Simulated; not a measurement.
# Changing the pressure p

Model: gas equilibrium in the Si-H-Cl system over solid silicon: deposition, etching and selectivity. Computed by a small Python program. Command: `OMP_NUM_THREADS=1 python calculate.py 3000558 3000559 out.jsonl sicl sweep`. One thread of a shared host (Intel(R) Xeon(R) Processor @ 2.30GHz), about 0.3 s of CPU time with the checks.

Ideal gas over pure silicon; species H2, HCl, SiCl4, SiHCl3, SiH2Cl2, SiCl2; Cl2 and SiH4 are negligible. Pressures in bar.

Inputs (values chosen for the exercise, modelled on the Si-H-Cl system):
```
quantity,value,unit
temperature T,1340,K
source per H2 in the feed y_s,0.0071,-
HCl per H2 in the feed y_h,0.0066,-
start: log10 p(HCl)/bar,-3,-
largest number of steps,60,-
```

Silicon source: SiH2Cl2.

dH of formation from Si, H2, Cl2 (kJ/mol): HCl -94.9, SiCl4 -656.5, SiHCl3 -497.9, SiH2Cl2 -326.5, SiCl2 -171.1

dS of formation (J/(mol K)): HCl 6.06, SiCl4 -127, SiHCl3 -102, SiH2Cl2 -89.7, SiCl2 35.4

Constants: R = 8.314462618 J/(mol K).

Method:
- Per H2: Cl = 2 y_s + y_h, H = 2 + 2 y_s + y_h, Si = y_s. Cl/H is conserved; Si/Cl is not.
- K_i = exp[-(dH_i - T dS_i)/(R T)]. Eliminating Cl2 with HCl, a species SiH_a Cl_c has p = K_i K_HCl^(-c) p(HCl)^c p(H2)^((a - c)/2) =: Q_i p(HCl)^c p(H2)^((a - c)/2).
- Two unknowns: for a trial p(HCl), p(H2) follows from the sum of pressures = p; the residual is r = log10[(sum c p)/(2 p(H2) + sum a p)] - log10(Cl/H), the sums running over all species with c chlorine and a hydrogen atoms, HCl included.
- Newton steps in log10 p(HCl) with a backward difference of 1e-6; where no p(H2) fits (a dash) the trial is lowered by 0.5 and later steps stay below it, by halving; the larger root for p(H2) is taken; stop at |r| < 1e-10.
- (Si/Cl) in equilibrium = sum of silicon species/(sum c p). Yield = 1 - (Si/Cl)eq/(Si/Cl)feed: positive for deposition, negative for etching. The feed is at the boundary when y_s/(Cl per H2) equals the equilibrium ratio.

One run for each value:
```
pressure p (bar),equilibrium yield,Si/Cl in equilibrium,share of chlorine as HCl
0.003,0.8492,0.0515,0.8969
0.008,0.8486,0.0517,0.8963
0.022,0.8470,0.0522,0.8946
0.058,0.8429,0.0536,0.8904
0.16,0.8317,0.0575,0.8788
0.42,0.8062,0.0662,0.8527
1.1,0.7532,0.0842,0.7996
3,0.6574,0.1169,0.7072
```

Describe and explain the trends.

Over the rows, equilibrium yield falls from 0.849 to 0.657; Si/Cl in equilibrium rises from 0.0515 to 0.117 (exponent d ln y / d ln x 0.0040 between the first rows and 0.33 between the last); share of chlorine as HCl falls from 0.897 to 0.707 (exponent d ln y / d ln x -6.9e-4 between the first rows and -0.12 between the last). Deposition from the tetra- and trichloride makes more gas molecules than it uses, so low pressure favours it; 2 HCl + Si = SiCl2 + H2 keeps the number and does not respond.
